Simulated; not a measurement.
# Speciation in dilute and buffered hydrofluoric acid, oxide etch rate and bath loading, step by step

A worked calculation. Computed by a small Python program that keeps every step. Command: `OMP_NUM_THREADS=1 python calculate.py 3120788 3120789 out.jsonl hfetch walk`. One thread of a shared host (Intel(R) Xeon(R) Processor @ 2.30GHz), about 0.01 s of CPU time with the checks. Intermediate numbers are printed to about 6 digits and carried at full precision; extremes and crossings named in words are read from the listed rows.

Concentrations stand for activities, NH4+ and Cl- are spectators, and water ionisation is neglected. H, F and HF2 denote the ions H+, F- and HF2-. The base temperature is 298 K.

Inputs (values chosen for the exercise, of the order of those for thermal oxide at room temperature):
```
quantity,value,unit
HF added,0.23,mol/L
NH4F added,0.26,mol/L
HCl added,0,mol/L
K1 = [H][F]/[HF],0.000696,mol/L
K2 = [HF2]/([HF][F]),4.46,L/mol
K3 = [H2F2]/[HF]^2,0,L/mol
rate constant of neutral HF k_a,8.7,nm L/(min mol)
rate constant of HF2 k_b,60,nm L/(min mol)
activation energy,0.38,eV
temperature error,1.6,K
oxide removed per wafer,1.8,nm
wafer diameter,15,cm
bath volume,5,L
wafers processed,1000,-
```

Constants: k_B = 8.617333262e-05 eV/K.

## One trial

Fluoride balance: [HF] + [F] + 2 [HF2] + 2 [H2F2] = HF added + NH4F added. Acid balance: [H] + [HF] + [HF2] + 2 [H2F2] = HF added + HCl added. For a trial [H], [HF] = [H][F]/K1, and the fluoride balance is a quadratic in [F]. Take pH = 3. The residual is the left side of the acid balance less the right.

[F] = 0.122352 mol/L

[HF] = 0.175793 mol/L

[HF2] = 0.0959279 mol/L

[H2F2] = 0 mol/L

residual = 0.0427205 mol/L

The residual is positive: the trial holds too much acid, so the pH lies above 3.

## Bisection in pH

Ten halvings of the interval from -1 to 7; a positive residual moves the lower end up.

Steps:
```
step,low,high,trial pH,residual (mol/L)
1,-1.000000,7.00,3.00000,4.27205e-02
2,3.000000,7.00,5.00000,-2.10062e-01
3,3.000000,5.00,4.00000,-1.20335e-01
4,3.000000,4.00,3.50000,-4.24821e-02
5,3.000000,3.50,3.25000,-1.76844e-04
6,3.000000,3.25,3.12500,2.12575e-02
7,3.125000,3.25,3.18750,1.05297e-02
8,3.187500,3.25,3.21875,5.17285e-03
9,3.218750,3.25,3.23438,2.49700e-03
10,3.234375,3.25,3.24219,1.15981e-03
```

## Equilibrium

The root is refined to 1e-13 in pH = -log10 [H].

pH = 3.24897

[F] = 0.163731 mol/L

[HF] = 0.132604 mol/L

[HF2] = 0.0968326 mol/L

[H2F2] = 0 mol/L

The largest share of the fluorine, 40 %, is in HF2-.

## Etch rate

Rate = k_a ([HF] + 2 [H2F2]) + k_b [HF2], an empirical two-term form. Time = oxide/rate; a temperature error changes the rate by exp((E_a/k_B)(1/298 - 1/(298 + error))) - 1.

etch rate = 6.96361 nm/min

share of HF2 in the rate = 83.4331 %

etch time = 15.5092 s

rate change from the temperature error = 8.22330 %

## Trading HF for NH4F at fixed fluoride

Total fluoride is held at HF + NH4F added, without HCl; x is the share added as HF.

Against x:
```
x,pH,[F] (mol/L),[HF] (mol/L),[HF2] (mol/L),rate (nm/min)
0.05,4.89847,0.449179,0.008153,0.0163340,1.05097
0.15,4.28438,0.370782,0.027678,0.0457703,2.98701
0.30,3.74967,0.263811,0.067455,0.0793672,5.34889
0.40,3.44930,0.201703,0.102993,0.0926519,6.45515
0.50,3.16145,0.148392,0.147013,0.0972974,7.11686
0.60,2.87557,0.104370,0.199707,0.0929616,7.31514
0.75,2.43013,0.054783,0.292354,0.0714314,6.82937
0.90,1.91511,0.022325,0.390008,0.0388334,5.72307
1.00,1.52120,0.010167,0.439935,0.0199490,5.02437
```

[HF2] is largest at x = 0.5 and the rate at x = 0.6 among these rows; HF2 needs both HF and F. At its best the mixture etches 1.46 times as fast as HF alone.

## Bath loading

Loading: SiO2 + 6 HF -> 2 H + SiF6(2-) + 2 H2O. With y mol/L of oxide dissolved, 6 y of fluoride is bound and 4 y of acid is used up: the balances use fluoride - 6 y and acid - 4 y. y = wafers x area x thickness x 0.03745 mol/cm^3/volume, one face of each wafer.

oxide dissolved y = 0.238247 mmol/L

pH after loading = 3.25055

rate after loading = 6.93374 nm/min

change of the rate = -0.428911 %

Checks made by the program: charge balance [H] + [NH4] = [F] + [HF2] + [Cl] (relative difference below 1e-10).
